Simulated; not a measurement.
Non-radiative capture by multiphonon emission, one effective mode. Changing the Huang-Rhys factor S. Computed by a small Python program. Command: `OMP_NUM_THREADS=1 python calculate.py 3006805 3006806 out.jsonl capture sweep`. One thread of a shared host (Intel(R) Xeon(R) Processor @ 2.30GHz), about 0.03 s of CPU time with the checks.

The initial state (free carrier plus empty centre) lies dE above the final state; both have the same frequency and are displaced by dQ.

Inputs (values chosen for the exercise, with mass, screening and phonons like those of 4H-SiC): energy released dE = 1.59 eV; phonon energy hbar omega = 68.5 meV; electron-phonon coupling W = 0.032 eV/(u^(1/2) angstrom); cell volume V = 1750 angstrom^3; degeneracy g = 1; broadening b = 36 meV; carrier mass m = 2.02 m_0; dielectric constant eps = 9.97; temperature T = 500 K; defect density N_t = 1e+14 cm^-3.

Centre: attractive.

Constants: hbar^2/u = 4.18015928e-03 eV angstrom^2; k_B = 8.617333262e-05 eV/K; hbar = 6.582119569e-16 eV s; Ry = 13.605693123 eV; k_B = 1.380649e-23 J/K; m_0 = 9.1093837015e-31 kg.

Method:
- dQ = sqrt(2 S (hbar^2/u)/hbar omega); relaxation energy lambda = S hbar omega; phonons needed P = dE/hbar omega; classical barrier E_b = (dE - lambda)^2/(4 lambda); occupation n = 1/(exp(hbar omega/k_B T) - 1).
- Huang-Rhys weight for a net emission of p phonons: L_p = exp(-S (2n + 1)) ((n + 1)/n)^(p/2) I_p(2 S sqrt(n (n + 1))), I_p the modified Bessel function.
- M_p = sum_m w_m <m_i|Q|(m + p)_f>^2 with Q counted from the final minimum and Boltzmann weights w_m for m = 0..24; <m_i|Q|k_f> = sqrt((hbar^2/u)/(2 hbar omega)) [sqrt(k) <m|k-1> + sqrt(k+1) <m|k+1>], with overlaps of oscillators displaced by d = sqrt(2 S) summed on 1500 points from -16 to 16 + d.
- The delta function is a Gaussian of standard deviation b at dE - p hbar omega.
- C_0 = V (2 pi/hbar) g W^2 sum_p M_p Gaussian_p. The sum runs over the seven p from round(P) - 3 to round(P) + 3; 1 angstrom^3 = 1e-24 cm^3.
- Sommerfeld factor of an attractive centre: s(k) = 2 pi nu/(1 - exp(-2 pi nu)), nu = sqrt(Ry*/E), Ry* = Ry m/eps^2, averaged over (2/sqrt(pi)) sqrt(x) exp(-x) dx with x = E/k_B T = t^2 (trapezoid, t to 6 in steps of 0.01).
- C = s C_0; v = sqrt(3 k_B T/m); sigma = C/v; tau = 1/(C N_t).

One run for each value:
```
Huang-Rhys factor S  capture coefficient C (cm^3/s)  classical barrier E_b (eV)  dQ (u^(1/2) angstrom)
4.8                                      6.9130e-13                  1.2094e+00                 0.7654
6.0                                      1.9262e-11                  8.4552e-01                 0.8557
7.5                                      3.8513e-10                  5.6366e-01                 0.9567
9.4                                      5.3421e-09                  3.4753e-01                 1.0711
12.0                                     5.3810e-08                  1.7939e-01                 1.2102
15.0                                     2.5366e-07                  7.6984e-02                 1.3530
18.0                                     5.7571e-07                  2.5841e-02                 1.4822
23.0                                     8.5604e-07                  3.3362e-05                 1.6754
29.0                                     5.4652e-07                  1.9785e-02                 1.8813
```

What does the table show, and why?

Over the rows, capture coefficient C (cm^3/s) goes from 6.91e-13 through a maximum among these rows, 8.56e-7 at 23.0, to 5.47e-7; classical barrier E_b (eV) goes from 1.21 through a minimum among these rows, 3.34e-5 at 23.0, to 0.0198; dQ (u^(1/2) angstrom) rises from 0.765 to 1.88 (exponent d ln y / d ln x about 0.50 throughout). The barrier vanishes where S equals the number of phonons needed, dE/hbar omega = 23.2.

Caution (all rows): the effective Bohr radius is under 10 angstrom, so the effective-mass Sommerfeld factor is rough.

Extremes, crossings and ranges named in words are read from the listed rows.
